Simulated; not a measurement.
A single thermoelectric leg as a cooler, constant properties: one step of the calculation.

One leg between Th and Tc = Th - dT, with R = (l/sg + 2 rc)/A and K = ka A/l. Half of the Joule heat, contacts included, reaches each end.

Task. Resistance, conductance and the largest temperature difference. Z = S^2/(R K); the lowest cold side is Tc,min = (sqrt(1 + 2 Z Th) - 1)/Z, so dT,max = Z Tc,min^2/2.

Inputs (values chosen for the exercise):
- S = 252 uV/K (size of the Seebeck coefficient)
- sg = 1100 S/cm (electrical conductivity)
- ka = 0.89 W/(m K) (thermal conductivity)
- l = 2.2 mm (leg length)
- A = 2.5 mm^2 (leg area)
- Th = 350 K (hot-side temperature)
- rc = 0 ohm cm^2 (resistivity of each of the two contacts)

Find: R; K; Z; Z Th; dT,max.

Result.

R = 8.000 mohm
K = 1.011 mW/K
Z = 7.849 x 1e-3 1/K
Z Th = 2.747
dT,max = 152.7 K

Computed by a small program: `OMP_NUM_THREADS=1 python calculate.py 2800020 2800021 out.jsonl`, one thread of a shared Intel Xeon 2.30GHz, about 0.01 s for the whole run.
